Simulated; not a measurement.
p-channel MOS with a buried SiGe layer: buried and surface channels: two steps of the calculation.

Gate, insulator, undoped silicon cap (tc), undoped SiGe layer (tw), n-type body with full ionisation. One permittivity for all semiconductor layers. u is the upward band bending at the top of the SiGe layer, where the buried holes p2 sit as a sheet; the surface holes p1 sit at the insulator. Each sheet is one two-dimensional band: p = D Vt ln(1 + exp(eta)), D = m m0 q/(pi hbar^2). E0 = Eg - Vt ln(Nc/Nd) is the height of the Fermi level above the valence edge in the neutral body. Cox = eps0 eox/tox.

Parameters, values chosen for the exercise; band and dielectric values close to those of silicon: temperature T = 200 K; band gap Eg = 1.14 eV; relative permittivity eps_r = 11.9; conduction-band density of states at T Nc = 1.55e19 cm^-3; relative permittivity of the gate insulator (close to aluminium oxide) eox = 9.03; insulator thickness tox = 6.5 nm; donor density of the body below the channel Nd = 4.7e16 cm^-3; flat-band voltage Vfb = 0.08 V; germanium fraction of the buried layer x = 0.24; valence-band offset per unit of x kv = 0.73 eV; silicon cap thickness tc = 5.9 nm; thickness of the SiGe layer tw = 10 nm; density-of-states mass of holes at the surface m1 = 0.58 m0; density-of-states mass of holes in the SiGe m2 = 0.32 m0; hole mobility at the surface u1 = 51 cm^2/(V s); hole mobility in the SiGe u2 = 380 cm^2/(V s); quantisation energy, taken equal in both channels Eq = 0.05 eV; gate voltage Vg = -1.76 V.

Constants: q = 1.602176634e-19 C, kB = 1.380649e-23 J/K, hbar = 1.054571817e-34 J s, m0 = 9.1093837015e-31 kg, Vt = kB T/q, eps0 = 8.8541878128e-14 F/cm where lengths are in cm. Results are converted to the units shown.

Problem 1. New u. Depletion below the SiGe: u - Vt = q Nd W^2/(2 eps0 eps_r) + q Nd W tw/(eps0 eps_r); N_dep = Nd W; eta2 = (u + kv x - Eq - E0)/Vt; us = u + q (N_dep + p2) tc/(eps0 eps_r); eta1 = (us - Eq - E0)/Vt; Vg = Vfb - us - q (N_dep + p1 + p2)/Cox. Newton step u(new) = u - (Vg(u) - Vg)/s, s = dVg/du by central differences over 1e-6 V.

u after iteration 1 = 0.92228101 V

Give: W; N_dep; p2; us; p1; Vg(u); s; u after iteration 2.

Solution 1.

W = 149.46 nm
N_dep = 7.0246e11 cm^-2
p2 = 2.1454e12 cm^-2
us = 1.1778 V
p1 = 2.1277e13 cm^-2
Vg(u) = -4.2401 V
s = -279.35
u after iteration 2 = 0.91340 V

Problem 2. Hole sheets and mean mobility. Share p2/(p1 + p2); mean mobility (u1 p1 + u2 p2)/(p1 + p2); field in the cap q (N_dep + p2)/(eps0 eps_r).

converged u = 0.91113620 V

Give: p2; p1; share in the SiGe; mean mobility; field in the cap; drop across the cap.

Solution 2.

p2 = 1.361e12 cm^-2
p1 = 3.654e12 cm^-2
share in the SiGe = 27.14 %
mean mobility = 140.3 cm^2/(V s)
field in the cap = 0.3131 MV/cm
drop across the cap = 0.1847 V

The drop across the cap is 1.05 of the offset kv x = 0.175 eV, so the surface is the deeper well for holes.

Range of the model: Fixed quantisation energies and sheet charges are rough: real levels rise with the field, and thin caps let the two channels merge.

Numbers from a small program (`OMP_NUM_THREADS=1 python calculate.py 2042063 2042064 out.jsonl`; about 0.03 s on one thread of a shared Intel Xeon 2.30GHz).
